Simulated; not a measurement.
Inside a calculation: Schottky barriers and band offsets from neutrality levels. Values are carried at full precision from step to step, so a last printed digit may differ when a step is redone from the rounded ones.

Pinning factor S = 1/(1 + 0.1 (eps - 1)^2); depth of the neutrality level below vacuum PhiN = chi + Eg - EN. Barrier for electrons phi_n = S (WM - PhiN) + (PhiN - chi), for holes phi_p = Eg - phi_n; effective work function PhiN + S (WM - PhiN).

Constants: e^2/(4 pi eps0) = 14.39964547 eV angstrom.

Values chosen for the exercise:
```
symbol  value  unit      meaning
Eg1     1.12   eV        gap of material 1, near Si
chi1    4.12   eV        its electron affinity
eps1    12.28            its optical dielectric constant
EN1     0.31   eV        its neutrality level above the valence top
WM      4.6    eV        work function of a metal
Eg2     8.98   eV        gap of material 2, near SiO2
chi2    0.88   eV        its electron affinity
eps2    2.26             its optical dielectric constant
EN2     4.82   eV        its neutrality level above the valence top
dl      2.2    angstrom  width of the interface dipole layer
ei      2                its dielectric constant
```

## Barrier of a metal contact

Compare with the Schottky-Mott value WM - chi (S = 1) and full pinning (S = 0).

S = 0.0729
PhiN = 4.930 eV
phi_n = 0.786 eV
phi_p = 0.334 eV
phi_n for S = 1 and S = 0 (eV): [0.480, 0.810]

The barrier lies 7 % of the way from the pinned to the Schottky-Mott value.

## Band offsets of two materials

Offset of the conduction edges, dEc = Ec(2) - Ec(1) = (chi1 - PhiN1) - (chi2 - PhiN2) + S (PhiN1 - PhiN2), PhiN = chi + Eg - EN, S = 1/(1 + 0.1 (eps - 1)^2) of the material with the wider gap; dEv = Ev(1) - Ev(2) = Eg2 - Eg1 - dEc.

Compare with the affinity rule (S = 1) and aligned neutrality levels (S = 0).

PhiN1, PhiN2 (eV): [4.930, 5.040]

S = 0.8630
dEc = 3.255 eV
dEv = 4.605 eV
dEc for S = 1 and S = 0 (eV): [3.240, 3.350]

As a gate insulator on material 1, material 2 should offer 1 eV at each edge; it does at both (smaller barrier 3.26 eV, for electrons).

## The density of gap states that S implies

S and PhiN are those of material 1, from the metal contact. In the picture of a dipole layer, S = 1/(1 + 4 pi (e^2/4 pi eps0) D dl/ei) with D states per area and energy. The charge in the gap states is D (WM - PhiN) S electrons missing per area, and the dipole step is (1 - S)(WM - PhiN). 1 angstrom^-2 = 1e16 cm^-2.

D = 6.392e+14 1/(cm^2 eV)
electrons missing from the gap states (negative: in excess) = -1.54e+13 cm^-2
dipole step = -0.306 eV

A surface holds about 1e15 atoms per cm^2, so 1.5 % of an electron per atom makes this step.

## Checks

- Offset for S = 1 against the difference of the affinities (eV): both 3.240.

A small program; command `OMP_NUM_THREADS=1 python calculate.py 1851143 1851144 out.jsonl`; about 0.01 s on one thread of a shared Intel(R) Xeon(R) Processor @ 2.30GHz.
